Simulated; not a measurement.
Sublimation growth of silicon carbide: vapour species, transport through an inert gas, growth rate and heat balance: one step, computed by a small program. Command: `OMP_NUM_THREADS=1 python calculate.py 3120999 3121000 out.jsonl pvt walk`. One thread of a shared host (Intel(R) Xeon(R) Processor @ 2.30GHz), about 0.01 s of CPU time with the checks.

One-dimensional transport from source to seed; both surfaces are in equilibrium with SiC and carbon. Silicon is in excess in the vapour, so the carbon flux sets the growth. Molar volume of SiC 12.47 cm^3/mol; masses 28.09, 68.18 and 52.11 g/mol for Si, Si2C and SiC2.

Problem. Transport and growth rate. log10(p_i/Pa) = A_i - B_i/T. D = D0 (T_m/273)^n (1e5/p) at the mean temperature T_m. Flux of species i: J_i = (p_source - p_seed)/(R_d + R_i), R_d = k_B T_m L/D, R_i = 2 sqrt(2 pi m_i k_B T_m)/alpha for the two surfaces. Growth rate = (J_Si2C + 2 J_SiC2) V_m/N_A. Excess silicon = (J_Si + 2 J_Si2C + J_SiC2)/(J_Si2C + 2 J_SiC2) - 1.

Inputs (values chosen for the exercise, of the order of those over SiC in contact with graphite): A(Si) = 12.82; B(Si) = 27520 K; A(Si2C) = 14.86; B(Si2C) = 34140 K; A(SiC2) = 15.05; B(SiC2) = 34140 K; seed temperature T = 2560 K; source less seed temperature = 18 K; gap L = 0.77 cm; inert gas pressure p = 14000 Pa; diffusivity at 273 K and 1e5 Pa = 0.091 cm^2/s; temperature exponent of D = 1.68; sticking coefficient alpha = 0.61; boule length = 1 cm.

Constants: k_B = 1.380649e-23 J/K; u = 1.6605390666e-27 kg; N_A = 6.02214076e+23 1/mol.

Give: D; R_d/R_i for SiC2; fluxes; growth rate; excess silicon per SiC grown; time for the boule at this rate.

Solution.

D = 28.09 cm^2/s

R_d/R_i for SiC2 = 213.5

fluxes (1/(cm^2 s)): Si 2.272e+16, Si2C 8.177e+15, SiC2 1.267e+16

growth rate = 0.02499 mm/h

excess silicon per SiC grown = 0.5436

time for the boule at this rate = 400.2 h

Diffusion through the gas limits the rate. These fluxes carry 0.54 silicon atoms per SiC beyond what growth needs; they must escape or react with the walls, and the source is left rich in carbon.
